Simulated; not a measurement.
# Image-sensor pixel with a pinned photodiode, signal and noise: what changes with what

A buried n layer between a heavily doped p+ surface layer and a p layer is emptied into a floating diffusion, read through a source follower with correlated double sampling (reset noise cancelled). One-dimensional abrupt junctions; no blooming, lag or crosstalk.

Inputs (values chosen for the exercise); material values close to those of silicon: temperature T = 273 K; band gap Eg = 1.11 eV; relative permittivity of the semiconductor eps_r = 11.5; conduction-band density of states at T Nc = 2.46e19 cm^-3; valence-band density of states at T Nv = 2.27e19 cm^-3; photodiode area A = 0.45 um^2; doping of the buried n layer Nn = 1e17 cm^-3; thickness of that layer a = 190 nm; doping of the p layer below Np = 1.6e16 cm^-3; built-in voltage Vb = 0.8 V; floating-diffusion capacitance Cf = 1.7 fF; usable swing of the floating diffusion dV = 1.1 V; source-follower gain As = 0.93; read noise at the output vn = 92 uV; absorption coefficient (light near 650 nm) al = 0.27 1/um; optical loss before the silicon Rf = 0.13; dead layer x1 = 0.1 um; depth of collection x2 = 3 um; generation lifetime tg = 0.0049 s; depleted depth Wd = 1.1 um; diffusion dark flux per ni^2 Jd = 1.2e6 x 1e-20 cm^4/s; gain non-uniformity pr = 1.2 %; exposure ti = 10 ms; photons on the photodiode per exposure Ph = 54.

Constants: q = 1.602176634e-19 C, kB = 1.380649e-23 J/K, Vt = kB T/q, eps0 = 8.8541878128e-14 F/cm where lengths are in cm. Results are converted to the units shown.

Each table varies one quantity; the others keep the values above.

## Effect of the floating-diffusion capacitance

With k = 1 + Nn/Np, the two depletion regions meet at depth x = a sqrt(k)/(1 + sqrt(k)) from the p+ side; pinning voltage Vp = q Nn x^2/(2 eps0 eps_r) - Vb. Electrons in the diode at zero bias: Nn A [a - x0 (1 + 1/sqrt(k))], x0 = sqrt(2 eps0 eps_r Vb/(q Nn)). Floating-diffusion limit Cf dV/q; full well FW is the smaller of the two; conversion gain CG = q As/Cf; read noise in electrons vn/CG. QE = (1 - Rf)[exp(-al x1) - exp(-al x2)]. ni = sqrt(Nc Nv) exp(-Eg/(2 Vt)), Eg in volts; dark rates ni Wd A/tg (generation) and Jd ni^2 A (diffusion). Signal S = QE Ph; variance = S + dark rate x ti + (vn/CG)^2 + (pr S)^2; SNR = 20 log10(S/noise); dynamic range 20 log10(FW/noise at S = 0).

The same in every row: Vp (V) = 0.7101; QE = 0.4598; dark rate (electrons/s) = 0.1357.

Effect of the floating-diffusion capacitance:

| Cf (fF) | FW (electrons) | read noise (electrons) | SNR (dB) | dynamic range (dB) |
|---|---|---|---|---|
| 0.25 | 1716 | 0.1544 | 13.93 | 80.68 |
| 0.41 | 2327 | 0.2532 | 13.92 | 79.18 |
| 0.67 | 2327 | 0.4137 | 13.90 | 74.97 |
| 1.1 | 2327 | 0.6792 | 13.85 | 70.68 |
| 1.8 | 2327 | 1.111 | 13.72 | 66.41 |
| 3 | 2327 | 1.852 | 13.37 | 61.98 |
| 4.9 | 2327 | 3.025 | 12.58 | 57.72 |
| 8 | 2327 | 4.940 | 10.97 | 53.46 |

Read the table: what changes, and by how much?

As Cf goes from 0.25 to 8 fF, the SNR falls from 13.9 to 11.0 dB and the dynamic range falls from 80.7 to 53.5 dB. FW rises from 1720 to 2330 electrons and the read noise rises from 0.154 to 4.94 electrons. While the floating diffusion limits FW both scale with Cf, so the dynamic range changes only through the dark shot noise, 0.037 electrons, which weighs less as the read noise grows; the diode takes over at Cf = 0.339 fF, beyond which only the noise grows.

## Effect of the depth of collection

Same model as above.

The same in every row: Vp (V) = 0.71014; FW (electrons) = 2327.0; read noise (electrons) = 1.0496; dark rate (electrons/s) = 0.13567; dynamic range (dB) = 66.910.

Result of one run:

| x2 (um) | QE | SNR (dB) |
|---|---|---|
| 8 | 0.74649 | 15.912 |

What becomes of these results when the depth of collection x2 is changed from 8 to 5 um, all else the same?

Result of the changed run:

| x2 (um) | QE | SNR (dB) |
|---|---|---|
| 5 | 0.62129 | 15.096 |

The whole series:

| x2 (um) | QE | SNR (dB) |
|---|---|---|
| 0.8 | 0.14583 | 8.3889 |
| 1.3 | 0.23436 | 10.653 |
| 2 | 0.33983 | 12.372 |
| 3.2 | 0.48014 | 13.941 |
| 5 | 0.62129 | 15.096 |
| 8 | 0.74649 | 15.912 |
| 13 | 0.82081 | 16.333 |
| 20 | 0.84289 | 16.450 |

As x2 goes from 0.8 to 20 um, the SNR rises from 8.39 to 16.4 dB and the dynamic range stays at 66.9 dB. QE rises from 0.146 to 0.843; the absorption length is 3.70 um.

A small program, `OMP_NUM_THREADS=1 python calculate.py 2630059 2630060 out.jsonl`; Intel Xeon 2.30GHz, shared host, one thread, about 0.01 s.
